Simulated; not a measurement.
Inside a calculation. Model: thermodynamics of metal silicides: hull, first phase, silicon consumed, nucleation and stability against SiO2. Computed by a small Python program that keeps every step. Command: `OMP_NUM_THREADS=1 python calculate.py 3015373 3015374 out.jsonl silphase walk`. One thread of a shared host (Intel(R) Xeon(R) Processor @ 2.30GHz), about 0.01 s of CPU time with the checks. Intermediate numbers are printed to about 6 digits and carried at full precision; extremes and crossings named in words are read from the listed rows.

Entropies of formation of the solids are neglected, so heats stand for free energies. Si fractions: M2Si 0.3333, MSi 0.5000, MSi2 0.6667.

Inputs (values chosen for the exercise, for a model metal):

| quantity | value | unit |
|---|---|---|
| heat of formation of M2Si | -52.1 | kJ/mol atoms |
| heat of formation of MSi | -39.7 | kJ/mol atoms |
| heat of formation of MSi2 | -28.4 | kJ/mol atoms |
| molar volume of M | 6.59 | cm^3/mol |
| molar volume of Si | 12.06 | cm^3/mol |
| Si fraction x_e at the lowest liquidus | 0.25 | - |
| metal thickness t | 30 | nm |
| silicon available t_Si | 47 | nm |
| dG of SiO2 at 900 K per mole of O2 | -750 | kJ/mol |
| dG of the oxide of M at 900 K per mole of O2 | -317 | kJ/mol |

Phases: M2Si, MSi, MSi2.

volumes of the three phases per mole of M (cm^3/mol): 9.97  14.9  23.8

resistivities of the three phases (microohm cm): 49  34  22

## Which phases are stable

A phase is stable if it lies below every straight line between a phase on its left and one on its right (M and Si at zero). Distance = its heat less the lowest such line, negative for a stable phase.

distance to the lowest tie line (kJ/mol atoms): M2Si -25.6333, MSi 0.5500, MSi2 -1.9333

Unstable against decomposition into neighbours: MSi.

## First phase

Effective heat of formation: at the interface the mixture has the Si fraction x_e; the limiting element scales the heat, H_eff = H x_e/x if x_e < x, H (1 - x_e)/(1 - x) otherwise. The rule names the most negative as the first phase; its restriction to congruently melting phases is left out here.

H_eff (kJ/mol atoms): M2Si -39.075, MSi -19.850, MSi2 -10.650

most negative H_eff = -39.075 kJ/mol atoms

The rule picks M2Si, ahead of MSi by 19.2 kJ/mol. The rule is empirical and ignores nucleation barriers.

## Thickness, silicon consumed, volume change, sheet resistance

Per phase M_a Si_b, for ample silicon (not limited to t_Si): silicide thickness = t V/V_M; silicon consumed = t (b/a) V_Si/V_M; net volume change = V/(V_M + (b/a) V_Si) - 1; the top surface lies (silicide thickness - silicon consumed) above the old interface; sheet resistance = resistivity/thickness.

Films:

| phase | thickness (nm) | Si consumed (nm) | volume change (%) | top above old interface (nm) | sheet resistance (ohm) |
|---|---|---|---|---|---|
| M2Si | 45.387 | 27.451 | -20.9984 | 17.9363 | 10.7961 |
| MSi | 67.830 | 54.901 | -20.1072 | 12.9287 | 5.0125 |
| MSi2 | 108.346 | 109.803 | -22.5008 | -1.4568 | 2.0305 |

silicon consumed by MSi = 54.9014 nm

sheet resistance of MSi = 5.01253 ohm

For a given sheet resistance the silicon consumed goes as resistivity x (b/a)/V: M2Si 2.46, MSi 2.28, MSi2 1.85. It is least for MSi2, which matters on shallow junctions and thin silicon. All three reactions shrink the total volume.

## End state on a thin silicon layer

Overall Si fraction x0 = (t_Si/V_Si)/(t_Si/V_Si + t/V_M). In equilibrium the two stable phases that bracket x0 share the atoms by the lever rule.

overall Si fraction x0 = 0.461230

End state: M2Si + MSi2

share of atoms in the Si-richer phase = 0.383691

## Metal on SiO2

Per mole of O2: M + SiO2 -> oxide of M + (1/b) M_a Si_b has dG = G(oxide of M) - G(SiO2) + ((a + b)/b) H for each silicide; without silicide the last term is absent.

dG without silicide = 433 kJ/mol O2

dG with silicide (kJ/mol O2): M2Si 276.7, MSi 353.6, MSi2 390.4

lowest dG = 276.7 kJ/mol O2

The metal is stable on SiO2 (a tie line joins them), which helps in self-aligned silicide steps; adhesion to the oxide is then often poor.

## First phase against the interface composition

The formulas are those given above.

H_eff (kJ/mol atoms):

| x_e | M2Si | MSi | MSi2 | first phase |
|---|---|---|---|---|
| 0.10 | -15.6300 | -7.940 | -4.260 | M2Si |
| 0.20 | -31.2600 | -15.880 | -8.520 | M2Si |
| 0.30 | -46.8900 | -23.820 | -12.780 | M2Si |
| 0.36 | -50.0160 | -28.584 | -15.336 | M2Si |
| 0.42 | -45.3270 | -33.348 | -17.892 | M2Si |
| 0.48 | -40.6380 | -38.112 | -20.448 | M2Si |
| 0.54 | -35.9490 | -36.524 | -23.004 | MSi |
| 0.60 | -31.2600 | -31.760 | -25.560 | MSi |
| 0.66 | -26.5710 | -26.996 | -28.116 | MSi2 |
| 0.75 | -19.5375 | -19.850 | -21.300 | MSi2 |

Each phase is a triangle with its apex at its own composition. In order of x_e the first phase is M2Si, then MSi, then MSi2. On either side of all three the ranking is that of H/x (Si-poor) or H/(1 - x) (Si-rich).

Checks made by the program: conservation of silicon atoms (relative difference below 1e-10).
